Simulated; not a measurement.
Worked calculation: speciation in dilute and buffered hydrofluoric acid, oxide etch rate and bath loading. Computed by a small Python program that keeps every step. Command: `OMP_NUM_THREADS=1 python calculate.py 3121307 3121308 out.jsonl hfetch walk`. One thread of a shared host (Intel(R) Xeon(R) Processor @ 2.30GHz), about 0.01 s of CPU time with the checks. Intermediate numbers are printed to about 5 digits and carried at full precision; extremes and crossings named in words are read from the listed rows.

Concentrations stand for activities, NH4+ and Cl- are spectators, and water ionisation is neglected. H, F and HF2 denote the ions H+, F- and HF2-. The base temperature is 298 K.

Inputs (values chosen for the exercise, of the order of those for thermal oxide at room temperature):

| quantity | value | unit |
|---|---|---|
| HF added | 0.044 | mol/L |
| NH4F added | 0 | mol/L |
| HCl added | 0.2 | mol/L |
| K1 = [H][F]/[HF] | 0.000631 | mol/L |
| K2 = [HF2]/([HF][F]) | 3.46 | L/mol |
| K3 = [H2F2]/[HF]^2 | 0 | L/mol |
| rate constant of neutral HF k_a | 17 | nm L/(min mol) |
| rate constant of HF2 k_b | 69 | nm L/(min mol) |
| activation energy | 0.38 | eV |
| temperature error | 0.71 | K |
| oxide removed per wafer | 34 | nm |
| wafer diameter | 15 | cm |
| bath volume | 20 | L |
| wafers processed | 500 | - |

Constants: k_B = 8.617333262e-05 eV/K.

## One trial

Fluoride balance: [HF] + [F] + 2 [HF2] + 2 [H2F2] = HF added + NH4F added. Acid balance: [H] + [HF] + [HF2] + 2 [H2F2] = HF added + HCl added. For a trial [H], [HF] = [H][F]/K1, and the fluoride balance is a quadratic in [F]. Take pH = 3. The residual is the left side of the acid balance less the right.

[F] = 0.015944 mol/L

[HF] = 0.025268 mol/L

[HF2] = 0.0013939 mol/L

[H2F2] = 0 mol/L

residual = -0.21634 mol/L

The residual is negative, so the pH lies below 3.

## Bisection in pH

Ten halvings of the interval from -1 to 7; a positive residual moves the lower end up.

Steps:

| step | low | high | trial pH | residual (mol/L) |
|---|---|---|---|---|
| 1 | -1.0000 | 7.000000 | 3.0000 | -2.1634e-01 |
| 2 | -1.0000 | 3.000000 | 1.0000 | -1.0032e-01 |
| 3 | -1.0000 | 1.000000 | 0.0000 | 7.9997e-01 |
| 4 | 0.0000 | 1.000000 | 0.5000 | 1.1613e-01 |
| 5 | 0.5000 | 1.000000 | 0.7500 | -2.2351e-02 |
| 6 | 0.5000 | 0.750000 | 0.6250 | 3.7003e-02 |
| 7 | 0.6250 | 0.750000 | 0.6875 | 5.1974e-03 |
| 8 | 0.6875 | 0.750000 | 0.7188 | -9.0713e-03 |
| 9 | 0.6875 | 0.718750 | 0.7031 | -2.0651e-03 |
| 10 | 0.6875 | 0.703125 | 0.6953 | 1.5336e-03 |

## Equilibrium

The root is refined to 1e-13 in pH = -log10 [H].

pH = 0.69862

[F] = 1.3814e-04 mol/L

[HF] = 0.043820 mol/L

[HF2] = 2.0945e-05 mol/L

[H2F2] = 0 mol/L

The largest share of the fluorine, 100 %, is in HF.

## Etch rate

Rate = k_a ([HF] + 2 [H2F2]) + k_b [HF2], an empirical two-term form. Time = oxide/rate; a temperature error changes the rate by exp((E_a/k_B)(1/298 - 1/(298 + error))) - 1.

etch rate = 0.74638 nm/min

share of HF2 in the rate = 0.19362 %

etch time = 2733.2 s

rate change from the temperature error = 3.5798 %

## Trading HF for NH4F at fixed fluoride

Total fluoride is held at HF + NH4F added, without HCl; x is the share added as HF.

Against x:

| x | pH | [F] (mol/L) | [HF] (mol/L) | [HF2] (mol/L) | rate (nm/min) |
|---|---|---|---|---|---|
| 0.05 | 4.5403 | 0.041556 | 0.001898 | 0.0002729 | 0.05110 |
| 0.15 | 4.0044 | 0.036765 | 0.005767 | 0.0007337 | 0.14867 |
| 0.30 | 3.6051 | 0.029836 | 0.011740 | 0.0012119 | 0.28320 |
| 0.40 | 3.4057 | 0.025403 | 0.015817 | 0.0013902 | 0.36481 |
| 0.50 | 3.2252 | 0.021137 | 0.019946 | 0.0014587 | 0.43973 |
| 0.60 | 3.0504 | 0.017068 | 0.024087 | 0.0014225 | 0.50763 |
| 0.75 | 2.7801 | 0.011464 | 0.030145 | 0.0011957 | 0.59497 |
| 0.90 | 2.4847 | 0.006836 | 0.035485 | 0.0008393 | 0.66116 |
| 1.00 | 2.2822 | 0.004612 | 0.038169 | 0.0006092 | 0.69091 |

[HF2] is largest at x = 0.5 and the rate at x = 1 among these rows; HF2 needs both HF and F.

## Bath loading

Loading: SiO2 + 6 HF -> 2 H + SiF6(2-) + 2 H2O. With y mol/L of oxide dissolved, 6 y of fluoride is bound and 4 y of acid is used up: the balances use fluoride - 6 y and acid - 4 y. y = wafers x area x thickness x 0.03745 mol/cm^3/volume, one face of each wafer.

oxide dissolved y = 0.56253 mmol/L

pH after loading = 0.69622

rate after loading = 0.68909 nm/min

change of the rate = -7.6766 %

Checks made by the program: charge balance [H] + [NH4] = [F] + [HF2] + [Cl] (relative difference below 1e-10).
